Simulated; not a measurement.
Gas equilibrium in the Si-H-Cl system over solid silicon: deposition, etching and selectivity. From Si/Cl in equilibrium back to pressure p. Computed by a small Python program. Command: `OMP_NUM_THREADS=1 python calculate.py 3021015 3021016 out.jsonl sicl inv`. One thread of a shared host (Intel(R) Xeon(R) Processor @ 2.30GHz), about 0.5 s of CPU time with the checks.

Ideal gas over pure silicon; species H2, HCl, SiCl4, SiHCl3, SiH2Cl2, SiCl2; Cl2 and SiH4 are negligible. Pressures in bar.

Inputs (values chosen for the exercise, modelled on the Si-H-Cl system):
```
quantity                       value  unit
temperature T                   1210     K
source per H2 in the feed y_s  0.011     -
HCl per H2 in the feed y_h         0     -
start: log10 p(HCl)/bar           -3     -
largest number of steps           60     -
```

Silicon source: SiH2Cl2.

dH of formation from Si, H2, Cl2 (kJ/mol): HCl -95.04, SiCl4 -656.7, SiHCl3 -498.5, SiH2Cl2 -324.8, SiCl2 -170.8

dS of formation (J/(mol K)): HCl 6.09, SiCl4 -127, SiHCl3 -102, SiH2Cl2 -92.9, SiCl2 35.7

Constants: R = 8.314462618 J/(mol K).

Method:
- Per H2: Cl = 2 y_s + y_h, H = 2 + 2 y_s + y_h, Si = y_s. Cl/H is conserved; Si/Cl is not.
- K_i = exp[-(dH_i - T dS_i)/(R T)]. Eliminating Cl2 with HCl, a species SiH_a Cl_c has p = K_i K_HCl^(-c) p(HCl)^c p(H2)^((a - c)/2) =: Q_i p(HCl)^c p(H2)^((a - c)/2).
- Two unknowns: for a trial p(HCl), p(H2) follows from the sum of pressures = p; the residual is r = log10[(sum c p)/(2 p(H2) + sum a p)] - log10(Cl/H), the sums running over all species with c chlorine and a hydrogen atoms, HCl included.
- Newton steps in log10 p(HCl) with a backward difference of 1e-6; where no p(H2) fits (a dash) the trial is lowered by 0.5 and later steps stay below it, by halving; the larger root for p(H2) is taken; stop at |r| < 1e-10.
- (Si/Cl) in equilibrium = sum of silicon species/(sum c p). Yield = 1 - (Si/Cl)eq/(Si/Cl)feed: positive for deposition, negative for etching. The feed is at the boundary when y_s/(Cl per H2) equals the equilibrium ratio.

Question. A run gave the result below. Find the pressure p, known to lie between 0.015 and 0.041 bar.

Si/Cl in equilibrium = 0.05295383

Answer.

Each step takes the trial c = (a f_b - b f_a)/(f_b - f_a), f being the result less the target and a, b, c the logarithms of the listed values; c replaces end b, the old b replaces a if the sign of f changed, and otherwise f_a is halved.

Scan of the range:
```
pressure p (bar)  Si/Cl in equilibrium
0.0150                       0.0496861
0.0177                       0.0504371
0.0210                       0.0513385
0.0248                       0.0523548
0.0293                       0.0535296
0.0347                       0.0549006
0.0410                       0.0564497
```

False position (Illinois rule, in the logarithm of the input) inside the bracket:
```
step      end a      end b      trial  Si/Cl in equilibrium
1     0.0248000  0.0293000  0.0270008             0.0529331
2     0.0293000  0.0270008  0.0270774             0.0529532
3     0.0293000  0.0270774  0.0270824             0.0529545
4     0.0270774  0.0270824  0.0270800             0.0529538
```

Si/Cl in equilibrium rises at every point of a 13-point scan of the range (every second point is shown), so one value fits; it is bracketed by 0.0248 and 0.0293. Answer: pressure p = 0.02708 bar.
